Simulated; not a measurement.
Inside a calculation. Model: low-temperature mobility of a two-dimensional electron gas with static screening. Computed by a small Python program that keeps every step. Command: `OMP_NUM_THREADS=1 python calculate.py 3028872 3028873 out.jsonl twodeg walk`. One thread of a shared host (Intel(R) Xeon(R) Processor @ 2.30GHz), about 0.01 s of CPU time with the checks. Intermediate numbers are printed to about 7 digits and carried at full precision; extremes and crossings named in words are read from the listed rows.

One subband is filled, the gas is degenerate and scatters at the Fermi circle; one permittivity serves on both sides of the interface. All formulas are in SI units, masses times m_0. Piezoelectric and polar phonons are left out, and n_s is taken as set by a gate, independent of N_i.

Inputs (values chosen for the exercise, modelled on a ZnO heterojunction):
```
quantity                                        value    unit
in-plane mass m                                 0.312     m_0
mass across the layer m_z                       0.291     m_0
permittivity eps                                 8.32       -
valley degeneracy g_v                               1       -
sheet density n_s                             1.9e+12  1/cm^2
depletion charge N_d                          3.6e+10  1/cm^2
roughness height Delta                           0.63      nm
correlation length Lambda                         5.1      nm
remote charge density N_i                     1.4e+11  1/cm^2
distance d of the charges from the interface       39      nm
density rho                                      5610  kg/m^3
sound velocity v_l                               6480     m/s
deformation potential D_A                         7.8      eV
temperature T                                      77       K
```

Wave function: Fang-Howard. Roughness spectrum: exponential.

Constants: m_0 = 9.1093837015e-31 kg; e = 1.602176634e-19 C; eps_0 = 8.8541878128e-12 F/m; hbar = 1.054571817e-34 J s; k_B = 1.380649e-23 J/K.

## Fermi circle, screening and layer thickness

k_F = sqrt(2 pi n_s/g_v); E_F = hbar^2 k_F^2/(2 m); q_TF = g_v m e^2/(2 pi eps eps_0 hbar^2); Fang-Howard parameter b = [12 m_z e^2 (N_d + 11 n_s/32)/(eps eps_0 hbar^2)]^(1/3), mean depth 3/b; effective field F = e (N_d + n_s/2)/(eps eps_0).

k_F = 0.3455149 1/nm

E_F = 14.57813 meV

q_TF = 1.417295 1/nm

b = 0.8823060 1/nm

mean depth = 3.400181 nm

effective field F = 0.2144447 MV/cm

q_TF/(2 k_F) = 2.05: screening is strong for back-scattering. Caution: k_B T exceeds a quarter of E_F, so scattering at the Fermi circle alone and zero-temperature screening are rough.

## The integrands at a few angles

Form factors with u = q/b: screening G(q) = [1 + 9u/8 + 3u^2/8]/(1 + u)^3, remote charge P(q) = exp(-q d)/(1 + u)^3. Dielectric function eps(q) = 1 + q_TF G(q)/q, with q = 2 k_F sin(theta/2). Roughness: <|U|^2> = (e F)^2 S(q), S = pi Delta^2 Lambda^2/(1 + q^2 Lambda^2/2)^(3/2). Remote charges: <|U|^2> = N_i [e^2 P(q)/(2 eps eps_0 q)]^2. The last two columns are (m/(pi hbar^3)) <|U|^2>/eps(q)^2.

Integrands (1e9/(s rad)):
```
theta (degrees)   q (1/nm)          G    eps(q)  roughness  remote charges
5                0.0301423  0.9392789  45.16502    14.2243    1.377432e+02
15               0.0901975  0.8355760  14.12961   127.2070    9.906344e-01
30               0.1788517  0.7147411   6.66390   394.6700    6.662371e-04
60               0.3455149  0.5558820   3.28022   673.0125    6.942121e-10
90               0.4886318  0.4633058   2.34384   646.3235    4.977764e-15
135              0.6384282  0.3926237   1.87161   533.0526    2.068390e-20
180              0.6910297  0.3723151   1.76361   490.4130    2.679205e-22
```

## Interface roughness

1/tau_t = (m/(pi hbar^3)) int_0^pi (1 - cos theta) <|U|^2>/eps(q)^2 dtheta; the quantum rate 1/tau_q drops the factor (1 - cos theta); 200 Gauss-Legendre points in s with theta = pi s^2, s from 0 to 1; mu = e tau_t/m.

tau_t, roughness = 0.5743967 ps

tau_q, roughness = 0.6298925 ps

roughness mobility = 3238.014 cm^2/(V s)

tau_t/tau_q, roughness = 0.9118963

k_F Lambda = 1.76.

## Remote charges

The formulas are those given above.

tau_t, charges = 13934.18 ps

tau_q, charges = 17.35653 ps

remote-charge mobility = 7.855036e+07 cm^2/(V s)

tau_t/tau_q, charges = 802.8207

With D = d + 3/b = 42.4 nm, k_F D = 14.65 and q_TF D = 60.09. When both are large, only small angles survive the factor exp(-2 q D) and tau_t/tau_q tends to (2 k_F D)^2, here 858, close to the computed ratio.

## Acoustic phonons

Unscreened deformation potential in equipartition: 1/tau = m D_A^2 k_B T I/(rho v_l^2 hbar^3), I = int |psi|^4 dz = 3 b/16 for the Fang-Howard function (used for both wave-function options); mu = e tau/m. Bloch-Grueneisen temperature T_BG = 2 hbar v_l k_F/k_B.

acoustic mobility = 19950.79 cm^2/(V s)

T_BG = 34.20303 K

## All together

At the Fermi circle the rates add, so 1/mu is the sum; sheet resistance 1/(n_s e mu); mean free path hbar k_F mu/e; the quantum time adds the rates 1/tau_q, with the isotropic acoustic rate e/(m mu).

Mobilities:
```
process           mu (cm^2/(V s))  share of 1/mu (%)
roughness                3238.014           86.03325
remote charges       7.855036e+07        0.003546475
acoustic phonons         19950.79           13.96320
```

mobility mu = 2785.769 cm^2/(V s)

sheet resistance = 1179.209 ohm

mean free path = 63.35452 nm

Dingle ratio tau_t/tau_q = 0.9526379

The largest single share of 1/mu (86 %) belongs to roughness: the field presses the gas against the interface, and the rate goes as F^2. The Dingle ratio of 0.953 marks mostly large-angle scattering.

Checks made by the program: angular integral against adaptive quadrature (relative difference below 1e-10).
